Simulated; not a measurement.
Diffusion-limited precipitation (Ham) of oxygen in silicon, with curvature and internal gettering: one step, computed by a small program. Command: `OMP_NUM_THREADS=1 python calculate.py 3028841 3028842 out.jsonl oxyprecip walk`. One thread of a shared host (Intel(R) Xeon(R) Processor @ 2.30GHz), about 0.02 s of CPU time with the checks.

N equal spheres grow from a supersaturated solution; each draws the steady flux of an isolated sphere, and the matrix concentration C falls as they grow.

Problem. Solubility, diffusivity and critical radius. C* and D are prefactor x exp(-energy/(k_B T)); S = C0/C*; capillary length l = 2 gamma/(C_p k_B T); critical radius r_c = l/ln S (strain ignored). Temperatures in kelvin are T(C) + 273.15.

Inputs (values chosen for the exercise, modelled on interstitial oxygen and iron in Czochralski silicon):

| quantity | value | unit |
|---|---|---|
| oxygen concentration C0 | 7.8e+17 | 1/cm^3 |
| solubility prefactor | 7.7e+22 | 1/cm^3 |
| solubility energy | 1.51 | eV |
| diffusion prefactor | 0.11 | cm^2/s |
| diffusion energy | 2.51 | eV |
| oxygen density in the precipitate C_p | 4.6e+22 | 1/cm^3 |
| interface energy gamma | 0.57 | J/m^2 |
| temperature T | 850 | C |

Constants: k_B = 8.617333262e-05 eV/K; k_B = 1.380649e-23 J/K.

Give: solubility C*; diffusivity D; supersaturation S; capillary length l; critical radius r_c.

Solution.

solubility C* = 1.2908e+16 1/cm^3

diffusivity D = 6.0057e-13 cm^2/s

supersaturation S = 60.429

capillary length l = 1.5982 nm

critical radius r_c = 0.38966 nm
